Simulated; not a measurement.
Sublimation growth of silicon carbide: vapour species, transport through an inert gas, growth rate and heat balance. Changing the boule length. Computed by a small Python program. Command: `OMP_NUM_THREADS=1 python calculate.py 3121258 3121259 out.jsonl pvt sweep`. One thread of a shared host (Intel(R) Xeon(R) Processor @ 2.30GHz), about 0.01 s of CPU time with the checks.

One-dimensional transport from source to seed; both surfaces are in equilibrium with SiC and carbon. Silicon is in excess in the vapour, so the carbon flux sets the growth. Molar volume of SiC 12.47 cm^3/mol; masses 28.09, 68.18 and 52.11 g/mol for Si, Si2C and SiC2.

Inputs (values chosen for the exercise, of the order of those over SiC in contact with graphite):
```
quantity,value,unit
A(Si),12.83,-
B(Si),27530,K
A(Si2C),14.88,-
B(Si2C),34110,K
A(SiC2),15.05,-
B(SiC2),34130,K
seed temperature T,2450,K
source less seed temperature,45,K
gap L,2.3,cm
inert gas pressure p,17000,Pa
diffusivity at 273 K and 1e5 Pa,0.088,cm^2/s
temperature exponent of D,1.76,-
sticking coefficient alpha,0.54,-
thermal conductivity of the crystal,0.28,W/(cm K)
heat released per mole of SiC,562,kJ/mol
```

Constants: k_B = 1.380649e-23 J/K; u = 1.6605390666e-27 kg; N_A = 6.02214076e+23 1/mol.

Method:
- log10(p_i/Pa) = A_i - B_i/T.
- D = D0 (T_m/273)^n (1e5/p) at the mean temperature T_m. Flux of species i: J_i = (p_source - p_seed)/(R_d + R_i), R_d = k_B T_m L/D, R_i = 2 sqrt(2 pi m_i k_B T_m)/alpha for the two surfaces. Growth rate = (J_Si2C + 2 J_SiC2) V_m/N_A.
- Excess silicon = (J_Si + 2 J_Si2C + J_SiC2)/(J_Si2C + 2 J_SiC2) - 1.
- The heat of growth q = rate x heat/V_m must flow back through the boule and raises its face by q h/k. With the back of the boule held at T, the face sits at T + x where x = q(T + x, dT - x) h/k; other heat flows are left out.

One run for each value:
```
boule length (cm),rate with self-heating (mm/h),rise of the face x (K),loss of rate (%)
0.10,0.006575,0.0029,0.0049
0.19,0.006575,0.0056,0.0092
0.35,0.006574,0.0103,0.0170
0.65,0.006573,0.0191,0.0316
1.20,0.006572,0.0353,0.0584
2.30,0.006568,0.0675,0.1119
4.30,0.006562,0.1262,0.2091
8.00,0.006550,0.2343,0.3885
```

What does the table show?

Over the rows, rate with self-heating (mm/h) falls from 0.006575 to 0.006550; rise of the face x (K) rises from 0.00294 to 0.234 (exponent d ln y / d ln x about 1.00 throughout); loss of rate (%) rises from 0.00487 to 0.389 (exponent d ln y / d ln x about 1.00 throughout).
